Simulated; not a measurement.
Gas equilibrium in the Si-H-Cl system over solid silicon: deposition, etching and selectivity. Changing the temperature T. Computed by a small Python program. Command: `OMP_NUM_THREADS=1 python calculate.py 3011009 3011010 out.jsonl sicl sweep`. One thread of a shared host (Intel(R) Xeon(R) Processor @ 2.30GHz), about 0.3 s of CPU time with the checks.

Ideal gas over pure silicon; species H2, HCl, SiCl4, SiHCl3, SiH2Cl2, SiCl2; Cl2 and SiH4 are negligible. Pressures in bar.

Inputs (values chosen for the exercise, modelled on the Si-H-Cl system):

| quantity | value | unit |
|---|---|---|
| pressure p | 0.3 | bar |
| source per H2 in the feed y_s | 0.017 | - |
| HCl per H2 in the feed y_h | 0 | - |
| start: log10 p(HCl)/bar | -3 | - |
| largest number of steps | 60 | - |

Silicon source: SiHCl3.

dH of formation from Si, H2, Cl2 (kJ/mol): HCl -94.37, SiCl4 -663.7, SiHCl3 -498.6, SiH2Cl2 -325.9, SiCl2 -171

dS of formation (J/(mol K)): HCl 5.94, SiCl4 -124, SiHCl3 -101, SiH2Cl2 -92, SiCl2 34.9

Constants: R = 8.314462618 J/(mol K).

Method:
- Per H2: Cl = 3 y_s + y_h, H = 2 + 1 y_s + y_h, Si = y_s. Cl/H is conserved; Si/Cl is not.
- K_i = exp[-(dH_i - T dS_i)/(R T)]. Eliminating Cl2 with HCl, a species SiH_a Cl_c has p = K_i K_HCl^(-c) p(HCl)^c p(H2)^((a - c)/2) =: Q_i p(HCl)^c p(H2)^((a - c)/2).
- Two unknowns: for a trial p(HCl), p(H2) follows from the sum of pressures = p; the residual is r = log10[(sum c p)/(2 p(H2) + sum a p)] - log10(Cl/H), the sums running over all species with c chlorine and a hydrogen atoms, HCl included.
- Newton steps in log10 p(HCl) with a backward difference of 1e-6; where no p(H2) fits (a dash) the trial is lowered by 0.5 and later steps stay below it, by halving; the larger root for p(H2) is taken; stop at |r| < 1e-10.
- (Si/Cl) in equilibrium = sum of silicon species/(sum c p). Yield = 1 - (Si/Cl)eq/(Si/Cl)feed: positive for deposition, negative for etching. The feed is at the boundary when y_s/(Cl per H2) equals the equilibrium ratio.

One run for each value:

| temperature T (K) | equilibrium yield | Si/Cl in equilibrium | share of chlorine as HCl |
|---|---|---|---|
| 950 | 0.18617 | 0.27128 | 0.07424 |
| 1030 | 0.24549 | 0.25150 | 0.14647 |
| 1110 | 0.33206 | 0.22265 | 0.25598 |
| 1190 | 0.43772 | 0.18743 | 0.39914 |
| 1280 | 0.55026 | 0.14991 | 0.56972 |
| 1360 | 0.61364 | 0.12879 | 0.68192 |
| 1440 | 0.63633 | 0.12122 | 0.73463 |
| 1520 | 0.63559 | 0.12147 | 0.74875 |
| 1600 | 0.62617 | 0.12461 | 0.74759 |

What does the table show?

Over the rows, equilibrium yield goes from 0.186 through a maximum among these rows, 0.636 at 1440, to 0.626; Si/Cl in equilibrium goes from 0.271 through a minimum among these rows, 0.121 at 1440, to 0.125; share of chlorine as HCl goes from 0.0742 through a maximum among these rows, 0.749 at 1520, to 0.748.

Caution (rows 950, 1030, 1110): at this temperature surface kinetics limit the rate, and the equilibrium yield only bounds the size of the real one.

Extremes, crossings and ranges named in words are read from the listed rows.
